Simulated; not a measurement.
From one set of inputs to another, one input at a time: diffusion-limited precipitation (Ham) of oxygen in silicon, with curvature and internal gettering. Computed by a small Python program. Command: `OMP_NUM_THREADS=1 python calculate.py 3006471 3006472 out.jsonl oxyprecip ladder`. One thread of a shared host (Intel(R) Xeon(R) Processor @ 2.30GHz), about 0.04 s of CPU time with the checks.

N equal spheres grow from a supersaturated solution; each draws the steady flux of an isolated sphere, and the matrix concentration C falls as they grow.

The inputs printed are set A. Inputs not listed in the table keep their values of set A, so the rows need not describe a real material.

Inputs (values chosen for the exercise, modelled on interstitial oxygen and iron in Czochralski silicon):

| quantity | value | unit |
|---|---|---|
| oxygen concentration C0 | 9.4e+17 | 1/cm^3 |
| solubility prefactor | 9.3e+22 | 1/cm^3 |
| solubility energy | 1.5 | eV |
| diffusion prefactor | 0.14 | cm^2/s |
| diffusion energy | 2.53 | eV |
| oxygen density in the precipitate C_p | 4.6e+22 | 1/cm^3 |
| interface energy gamma | 0.37 | J/m^2 |
| precipitate density N | 3.7e+08 | 1/cm^3 |
| starting radius r0 | 5.6 | nm |
| temperature T | 1125 | C |
| time t | 31 | h |
| metal diffusion prefactor | 0.0011 | cm^2/s |
| metal diffusion energy | 0.654 | eV |
| gettering temperature T_g | 500 | C |

Constants: k_B = 8.617333262e-05 eV/K; k_B = 1.380649e-23 J/K.

Method:
- C* and D are prefactor x exp(-energy/(k_B T)); S = C0/C*; capillary length l = 2 gamma/(C_p k_B T); critical radius r_c = l/ln S (strain ignored).
- Temperatures in kelvin are T(C) + 273.15.
- dr/dt = D (C - C* exp(l/r))/(C_p r), C = C0 - (4 pi/3) N C_p (r^3 - r0^3), integrated adaptively (tolerance 1e-10); oxygen precipitated = C0 - C, its share of the excess = (C0 - C)/(C0 - C*).
- The precipitates act as perfect sinks: tau_g = 1/(4 pi N r D_m) with r after the time t, D_m = prefactor x exp(-energy/(k_B T_g)); mean spacing N^(-1/3).

Each row keeps all changes above it:

| input moved | from | to | radius r (nm) | critical radius r_c (nm) | gettering time tau_g (s) |
|---|---|---|---|---|---|
| set A | - | - | 153.4 | 0.8794 | 233.6 |
| precipitate density N (1/cm^3) | 370000000 | 1.7e+10 | 55.9 | 0.8794 | 14.0 |
| temperature T (C) | 1125 | 925 | 36.2 | 0.3214 | 21.5 |
| starting radius r0 (nm) | 5.6 | 2.6 | 35.9 | 0.3214 | 21.7 |
| oxygen concentration C0 (1/cm^3) | 9.4e+17 | 1e+18 | 37.1 | 0.3150 | 21.0 |
| diffusion prefactor (cm^2/s) and diffusion energy (eV) | 0.14, 2.53 | 0.15, 2.52 | 39.8 | 0.3150 | 19.6 |

Radius r goes from 153 to 39.8, a factor 0.260 in all. The largest single move comes from precipitate density N (a factor 0.364). Critical radius r_c goes from 0.879 to 0.315, a factor 0.358 in all. The largest single move comes from temperature T (a factor 0.365). Gettering time tau_g goes from 234 to 19.6, a factor 0.0838 in all. The largest single move comes from precipitate density N (a factor 0.0598), and temperature T works against it (a factor 1.54). The single moves hold for this order of the switches; the total does not depend on the order.

Caution (all rows): one size class, no nucleation, no strain and no self-interstitials: real distributions coarsen, and the sinks work only while the metal is supersaturated. Caution (rows temperature T, starting radius r0, oxygen concentration C0, diffusion prefactor): a critical radius of a few angstrom is a cluster of a few atoms, where a continuum interface energy is only a guide.

Extremes, crossings and ranges named in words are read from the listed rows.
